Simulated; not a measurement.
Worked calculation: photoconductance decay in a wafer: bulk and surface recombination modes, and iron detection by pair splitting. Computed by a small Python program that keeps every step. Command: `OMP_NUM_THREADS=1 python calculate.py 3111862 3111863 out.jsonl pcd walk`. One thread of a shared host (Intel(R) Xeon(R) Processor @ 2.30GHz), about 0.01 s of CPU time with the checks. Intermediate numbers are printed to about 6 digits and carried at full precision; extremes and crossings named in words are read from the listed rows.

Both faces of the wafer have the same S; injection is low and all coefficients are constant. x runs from -W/2 to W/2.

Inputs (values chosen for the exercise, modelled on p-type silicon):

| quantity | value | unit |
|---|---|---|
| thickness W | 150 | micrometre |
| diffusivity D | 30.4 | cm^2/s |
| bulk lifetime tau_b without iron | 28 | microsecond |
| surface recombination velocity S | 56 | cm/s |
| absorption coefficient alpha | 19 | 1/cm |
| iron density [Fe] | 7e+10 | 1/cm^3 |
| electron cross section of Fe_i | 1e-14 | cm^2 |
| effective electron cross section of FeB | 6.8e-16 | cm^2 |
| thermal velocity v_th | 1.1e+07 | cm/s |
| boron density N_A | 1.3e+16 | 1/cm^3 |
| storage temperature T | 285 | K |

Constants: k_B = 8.617333262e-05 eV/K.

## Newton steps for the first mode

h = S W/(2 D). Solve f(b) = b sin b - h cos b = 0 from b = (pi/2) sqrt(h/(h + pi^2/4)), with f'(b) = (1 + h) sin b + b cos b; four steps.

h = 0.0138158

Steps:

| step | b | residual f(b) |
|---|---|---|
| 0 | 0.117213 | -1.35682e-05 |
| 1 | 0.117271 | 3.31156e-09 |
| 2 | 0.117271 | 0 |
| 3 | 0.117271 | 0 |
| 4 | 0.117271 | 0 |

## Decay rates of the even modes

Even modes cos(a x) obey b tan b = S W/(2 D) with b = a W/2, odd modes sin(a x) obey -b cot b = S W/(2 D); each decays at the rate 1/tau_b + D a^2.

The first four even modes: b, surface rate and decay time:

| n | b_n | surface rate D a^2 (1/s) | decay time (microsecond) |
|---|---|---|---|
| 0 | 0.11727 | 7.43241e+03 | 2.31767e+01 |
| 1 | 3.14598 | 5.34890e+06 | 1.85714e-01 |
| 2 | 6.28538 | 2.13508e+07 | 4.67584e-02 |
| 3 | 9.42624 | 4.80207e+07 | 2.08089e-02 |

## Effective lifetime

tau_eff is the decay time of the first mode. The surface time is 1/(D a^2) of that mode; shortcuts for it are W/(2 S), W^2/(pi^2 D) and their sum, whose error is sum/surface time - 1.

tau_eff = 23.1767 microsecond

surface time = 134.546 microsecond

W/(2 S) = 133.929 microsecond

W^2/(pi^2 D) = 0.749910 microsecond

error of the sum = 0.0985296 %

tau_eff/tau_b = 0.827741

The surfaces are slow against diffusion, so W/(2 S) is the larger part. tau_eff is within 17 % of tau_b.

## Weights of the modes

Light from one face makes n(x, 0) proportional to exp(-alpha (x + W/2)). Only even modes carry the thickness average: weight c_n = [sin b/b] int n cos(a x) dx / (int cos^2(a x) dx x mean n), with int exp(-alpha (x + W/2)) cos(a x) dx = [alpha cos b (1 - E) + a sin b (1 + E)]/(alpha^2 + a^2), E = exp(-alpha W), and int cos^2 = W/2 + sin(2 b)/(2 a).

weights c_0 to c_5: 0.999990  0.000010  0.000001  0.000000  0.000000  0.000000

## The decay curve

Mean density = sum_n c_n exp(-t/tau_n) over 60 modes; the local decay time is -1/(d ln n/dt).

Decay:

| t / (W^2/(pi^2 D)) | t (microsecond) | mean density/start | local decay time (microsecond) |
|---|---|---|---|
| 0.02 | 0.01500 | 0.999352 | 23.1441 |
| 0.05 | 0.03750 | 0.998381 | 23.1505 |
| 0.10 | 0.07499 | 0.996766 | 23.1568 |
| 0.20 | 0.14998 | 0.993544 | 23.1641 |
| 0.50 | 0.37496 | 0.983943 | 23.1730 |
| 1.00 | 0.74991 | 0.968152 | 23.1762 |
| 2.00 | 1.49982 | 0.937327 | 23.1767 |

The local decay time goes from 23.1 to 23.2 microsecond against tau_eff = 23.2. Higher modes matter little here.

## Iron from pair splitting

Low-injection rates add: 1/tau = 1/tau_eff + v_th sigma [Fe], with sigma of FeB before and of Fe_i after the pairs are split; [Fe] = C (1/tau_after - 1/tau_before), C = 1/(v_th (sigma_i - sigma_FeB)); a 1 % change needs about [Fe] = 0.01 C/tau_eff. The value for FeB is an effective one that includes re-emission from its level.

lifetime with pairs = 22.8989 microsecond

lifetime after splitting = 19.6670 microsecond

factor C = 9.75419e+12 microsecond/cm^3

drop of the lifetime = 14.1138 %

[Fe] for a 1 % change at this tau_eff = 4.20861e+09 1/cm^3

The other recombination paths cancel in the difference of rates, but they set how large the change is: 14 % is easy to see.

## Pairs form again

Association time tau_a = 5.7e5 (T/N_A) exp(0.66 eV/(k_B T)) s with T in K and N_A in 1/cm^3 (an empirical form); the unpaired share is exp(-t/tau_a).

tau_a = 97.6541 min

time until 5 % have paired = 300.540 s

time until 99 % have paired = 7.49523 h

Checks made by the program: Newton steps against bracketing (relative difference below 1e-10); sum of 400 weights (relative difference below 1e-10).
